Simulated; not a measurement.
Worked calculation: silicon, its oxide and volatile SiO: active and passive oxidation, oxide removal in vacuum and hydrogen. Computed by a small Python program that keeps every step. Command: `OMP_NUM_THREADS=1 python calculate.py 3031478 3031479 out.jsonl sioeq walk`. One thread of a shared host (Intel(R) Xeon(R) Processor @ 2.30GHz), about 0.01 s of CPU time with the checks. Intermediate numbers are printed to about 5 digits and carried at full precision; extremes and crossings named in words are read from the listed rows.

Ideal gases, pure solids, standard pressure 1e5 Pa; N_Si = 49.9 atoms/nm^3, N_ox = 22.1 SiO2/nm^3, masses SiO 44.085 u and O2 31.998 u.

Inputs (values chosen for the exercise, modelled on the Si-O-H system):
```
quantity                              value       unit
dH of Si + SiO2 -> 2 SiO(g)           681.6     kJ/mol
dS of Si + SiO2 -> 2 SiO(g)             334  J/(mol K)
temperature T                          1300          K
total pressure p                          1         Pa
oxidant fraction y                      420        ppm
sticking coefficient s                0.057          -
oxide thickness d                       2.3         nm
evaporation coefficient alpha of SiO  0.045          -
```

Ambient: O2 at low pressure (molecular flow).

Constants: R = 8.314462618 J/(mol K); u = 1.6605390666e-27 kg; k_B = 1.380649e-23 J/K; e = 1.602176634e-19 C; N_A = 6.02214076e+23 1/mol.

## SiO pressure over Si and SiO2

At the Si/SiO2 contact p_eq(SiO) = 1e5 Pa x exp[-(dH - T dS)/(2 R T)]. Free evaporation: flux = alpha p_eq/sqrt(2 pi M k_B T); two SiO remove one SiO2, so the oxide thins at flux/(2 N_ox).

p_eq(SiO) = 1.0710 Pa

evaporation flux = 530.41 1/(nm^2 s)

thinning rate = 12.000 nm/s

time to remove the oxide in vacuum = 0.19166 s

p_eq rises a decade for each 95 K. Caution: real oxides go by voids that nucleate and spread, which takes longer than uniform thinning.

## Active or passive

At the Si/SiO2 contact p_eq(SiO) = 1e5 Pa x exp[-(dH - T dS)/(2 R T)]. Molecular flow: each O2 that sticks makes two SiO. The surface stays bare (active) while 2 s p_ox/sqrt(M_O2) < alpha p_eq/sqrt(M_SiO), so p_c = alpha p_eq sqrt(M_O2/M_SiO)/(2 s). Etch rate when active = 2 s x flux of O2/N_Si. p_ox = y p.

oxidant pressure p_ox = 4.20e-04 Pa

critical pressure p_c = 0.36016 Pa

p_ox/p_c = 0.0011662

etch rate at min(p_ox, p_c) = 0.74373 nm/min

temperature above which the surface stays bare = 1070.7 K

Active: the surface is free of oxide and is etched in step with the oxidant pressure.

## Removing the oxide in this ambient

The net loss of SiO is the evaporation flux alpha p_eq/sqrt(2 pi M k_B T) times (1 - p_ox/p_c); time = 2 N_ox d/flux; none if the net flux is not positive (shown as 0).

net flux of SiO = 529.79 1/(nm^2 s)

bake time = 0.19189 s

The bake takes 1.0 times as long as in vacuum.

## The boundary against temperature

The formulas are those given above.

Boundary:
```
T (K)  p_eq(SiO) (Pa)    p_c (Pa)  largest etch rate, at p_ox = p_c (nm/min)  state at p_ox
973        2.6781e-05  9.0064e-06                                 1.8435e-02        passive
1048       5.4591e-04  1.8359e-04                                 3.6208e-01        passive
1123       7.4393e-03  2.5018e-03                                 4.7665e+00         active
1198       7.3097e-02  2.4582e-02                                 4.5346e+01         active
1273       5.4871e-01  1.8453e-01                                 3.3021e+02         active
1348       3.2913e+00  1.1068e+00                                 1.9248e+03         active
1423       1.6345e+01  5.4967e+00                                 9.3032e+03         active
1498       6.9134e+01  2.3250e+01                                 3.8353e+04         active
```

From 973 to 1498 K the tolerated oxidant rises by 6.4 decades, with the slope dH/2 = 3.53 eV. The given ambient is active in 6 of the eight rows. At 973 K a bare surface needs under 9.0e-6 Pa of oxidant, which is why cool epitaxy needs ultraclean gas, low pressure or high vacuum. Caution: above about 1 Pa the flow is no longer molecular, so the hottest rows are out of range.

Checks made by the program: van 't Hoff slope (relative difference below 1e-10).
